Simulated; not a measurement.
## Interface traps by the conductance method, one level: sensitivity to the trap density

MOS capacitor on an n-type substrate; psi is the band bending, negative in depletion; only majority carriers are counted. The traps exchange electrons with the conduction band; their admittance lies in parallel with Cd, and that pair in series with Cox and Rs. w = 2 pi f.

At the peak frequency, f = 364.31 Hz. Cox = 3.9 eps0/EOT, LD = sqrt(eps0 eps_r Vt/(q Nd)), u = psi/Vt, Cd = (eps0 eps_r/(sqrt(2) LD)) |exp(u) - 1|/sqrt(exp(u) - u - 1); ns = Nd exp(u); tau = ft/(sn vth ns), Cit = q Nt ft (1 - ft)/Vt. With x = w tau: Gp/w = Cit x/(1 + x^2), Cp = Cd + Cit/(1 + x^2). Z = Rs + 1/(i w Cox) + 1/(Gp + i w Cp); the bridge reads 1/Z = Gm + i w Cm. Ignoring Rs: Gp/w = w Cox^2 Gm/[Gm^2 + w^2 (Cox - Cm)^2].

Inputs (values chosen for the exercise); band and dielectric values close to those of silicon:
```
symbol    value      unit                               meaning
T           250         K                           temperature
eps_r      11.5                           relative permittivity
Nd       1.6e16     cm^-3                         donor density
EOT         3.8        nm            equivalent oxide thickness
ps       -0.263         V                      band bending psi
sn      8.6e-16      cm^2   capture cross-section for electrons
vth       2.2e7      cm/s                      thermal velocity
Rs       0.0021  ohm cm^2          series resistance times area
ft         0.66            occupation of the level at this bias
```

Constants: q = 1.602176634e-19 C, kB = 1.380649e-23 J/K, Vt = kB T/q, eps0 = 8.8541878128e-14 F/cm where lengths are in cm. Results are converted to the units shown.

Sensitivity to the trap density:

| Nt (cm^-2) | Cit/Cox | Gp/w (nF/cm^2) | Cm (nF/cm^2) | Gm/w (nF/cm^2) |
|---|---|---|---|---|
| 6.4e9 | 0.01175 | 5.340 | 72.59 | 4.521 |
| 1.7e10 | 0.03122 | 14.19 | 80.15 | 11.80 |
| 4.6e10 | 0.08448 | 38.38 | 100.8 | 30.39 |
| 1.2e11 | 0.2204 | 100.1 | 152.3 | 69.98 |
| 3.3e11 | 0.6060 | 275.4 | 282.1 | 137.2 |
| 8.7e11 | 1.598 | 726.0 | 499.3 | 174.0 |
| 2.3e12 | 4.224 | 1919 | 710.7 | 131.0 |
| 6.2e12 | 11.39 | 5173 | 830.1 | 66.08 |

Gp/w is proportional to Nt, while the reading Gm/w goes from 4.52 through a maximum of 174 (at Nt = 8.7e11 among the rows listed) to 66.1 nF/cm^2, as Nt^(0.98) between the first two rows and Nt^(-0.69) between the last two. Once Cit exceeds Cox the oxide limits the signal, and the extraction rests on the small difference Cox - Cm.

Numbers from a small program (`OMP_NUM_THREADS=1 python calculate.py 2030149 2030150 out.jsonl`; about 0.01 s on one thread of a shared Intel Xeon 2.30GHz).
